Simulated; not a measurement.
# Heavy doping: band filling, gap narrowing, band tails and the effective intrinsic density, step by step

A worked calculation. Computed by a small Python program that keeps every step. Command: `OMP_NUM_THREADS=1 python calculate.py 3023576 3023577 out.jsonl gapnarrow walk`. One thread of a shared host (Intel(R) Xeon(R) Processor @ 2.30GHz), about 0.03 s of CPU time with the checks. Intermediate numbers are printed to about 7 digits and carried at full precision; extremes and crossings named in words are read from the listed rows.

An n-type crystal above its Mott density, with all dopants ionised: n = N_D - N_A, ionised centres N_I = N_D + N_A. Valleys are taken as spherical with mass m_e.

Inputs (values chosen for the exercise, modelled on 4H-SiC):
```
quantity                      value   unit
gap E_g                         3.2     eV
electron mass m_e             0.387    m_0
valleys M_c                       3      -
hole mass m_h                  1.97    m_0
dielectric constant eps        9.94      -
donor density N_D           2.6e+20  cm^-3
compensation ratio N_A/N_D        0      -
temperature T                   400      K
```

Conduction band: parabolic.

Constants: a_0 = 0.529177210903 angstrom; Ry = 13.605693123 eV; k_B = 8.617333262e-05 eV/K; hbar^2/(2 m_0) = 3.80998212 eV angstrom^2; e = 1.602176634e-19 C; eps_0 = 8.8541878128e-12 F/m; e^2/(4 pi eps_0) = 14.39964548 eV angstrom.

## Scales

n = N_D (1 - ratio); Ry* = Ry m_e/eps^2, a* = a_0 eps/m_e; r_s = (3/(4 pi n))^(1/3)/a*; k_F = (3 pi^2 n/M_c)^(1/3); Mott density (0.26/a*)^3.

n = 2.60e+20 cm^-3

Ry* = 53.29161 meV

a* = 13.59179 angstrom

r_s = 0.7151044

k_F = 0.1369066 1/angstrom

Mott density = 6.999877e+18 cm^-3

## Band filling

n = M_c (1/(2 pi^2)) (m_e/(hbar^2/2m_0))^(3/2) int sqrt(E) f dE, f = 1/(1 + exp((E - E_F)/k_B T)); trapezoid rule in t = sqrt(E/k_B T), step 0.02 up to 12; E_F by bisection from the band edge. At T = 0, E_F = (hbar^2/2m_0) k_F^2/m_e; dn/dE_F uses f (1 - f)/k_B T in place of f.

E_F above the band edge = 178.8786 meV

E_F at T = 0 = 184.5273 meV

E_F/k_B T = 5.189500

dn/dE_F = 2.042747e+21 cm^-3/eV

## Screening, narrowing and potential fluctuations

Screening: q^2 = (e/(eps eps_0)) dn/dE_F. Exchange lowers the conduction band by (1/pi) k_F e^2/(4 pi eps_0 eps) (T = 0 Hartree-Fock at k_F, taken as a rigid shift). Screening raises the valence band by (q/2) e^2/(4 pi eps_0 eps) (static Coulomb hole). The narrowing is the sum; electron correlation and carrier-ion shifts are left out. Root-mean-square potential of randomly placed ions: V_rms = (e^2/(4 pi eps_0 eps)) sqrt(2 pi N_I/q).

screening length 1/q = 5.185672 angstrom

exchange term = 63.13060 meV

Coulomb-hole term = 139.6788 meV

gap narrowing = 202.8094 meV

V_rms = 133.3351 meV

V_rms is 0.75 of the larger of E_F and k_B T, so band tails matter. Caution: the screening length is well below a*, where static Thomas-Fermi screening overstates the Coulomb hole.

## What optics and devices see

n p/n_i^2 = exp(narrowing/k_B T) x (n/N) exp(-E_F/k_B T), N being the limit of n exp(-E_F/k_B T) far below the edge (taken at E_F = -12 k_B T); apparent narrowing = k_B T ln(n p/n_i^2).

apparent narrowing = 100.8632 meV

log10(n p/n_i^2) = 1.270821

Degeneracy takes back 101.9 meV of the 202.8 meV of narrowing, and the minority density stays above its ideal value n_i^2/n.

## Filling against narrowing

The compensation ratio is held.

Against carrier density (energies in meV):
```
n (cm^-3)       E_F  narrowing  apparent narrowing     V_rms
2.60e+19     8.7749   103.1461             91.9352   57.9901
5.20e+19    43.6053   131.0199            108.8709   72.6487
1.00e+20    85.6912   159.2310            117.5365   91.8057
1.80e+20   136.9151   185.5946            112.9367  115.1095
2.60e+20   178.8786   202.8094            100.8632  133.3351
4.20e+20   250.0732   226.6988             70.0887  162.1194
6.50e+20   336.9789   250.4674             22.0049  194.0973
1.00e+21   450.8027   276.3182            -51.1193  232.0271
```

Narrowing grows with exponent 0.23 between the last rows (exchange goes as n^(1/3), the Coulomb hole as n^(1/6) in a degenerate parabolic band) and E_F with 0.68 (2/3 for a parabolic band at T = 0). The apparent narrowing peaks at 117.5 meV near 1.0e20 cm^-3 and then falls, as E_F grows faster than the narrowing. In rows with E_F below 2 k_B T the T = 0 exchange term is overstated. Where V_rms is above half of E_F, band tails blur the edge by more than small net shifts.

Checks made by the program: E_F at low temperature against the T = 0 value (relative difference 2e-04).
